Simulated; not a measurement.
# Changing the flaw half length a

Model: thermal stress, cracking, delamination and buckling of a thin film; Griffith cracks and misfitting inclusions. Computed by a small Python program. Command: `OMP_NUM_THREADS=1 python calculate.py 3000982 3000983 out.jsonl filmcrack sweep`. One thread of a shared host (Intel(R) Xeon(R) Processor @ 2.30GHz), about 0.02 s of CPU time with the checks.

Isotropic linear elasticity; the substrate is much thicker than the film; stress is positive in tension.

Inputs (values chosen for the exercise, modelled on a GaN film on silicon): substrate Young's modulus E_s = 165 GPa; substrate Poisson ratio nu_s = 0.27; substrate surface energy gamma_s = 1.7 J/m^2.

Method. Through crack of length 2a in plane strain: K_Ic = sqrt(2 gamma_s E_s/(1 - nu_s^2)); fracture stress = K_Ic/sqrt(pi a). An edge crack of depth a has K larger by 1.1215.

One run for each value:
```
flaw half length a (micrometre)  fracture stress, inner crack (MPa)  fracture stress, edge crack (MPa)
0.01                                                         4388.8                             3913.3
0.032                                                        2453.4                             2187.6
0.1                                                          1387.9                             1237.5
0.32                                                          775.8                              691.8
1                                                             438.9                              391.3
3.2                                                           245.3                              218.8
10                                                            138.8                              123.7
32                                                             77.6                               69.2
100                                                            43.9                               39.1
```

Over the rows, fracture stress, inner crack (MPa) falls from 4390 to 43.9 (exponent d ln y / d ln x about -0.50 throughout); fracture stress, edge crack (MPa) falls from 3910 to 39.1 (exponent d ln y / d ln x about -0.50 throughout). The exponent of fracture stress, inner crack stays at -0.50: Griffith's law.
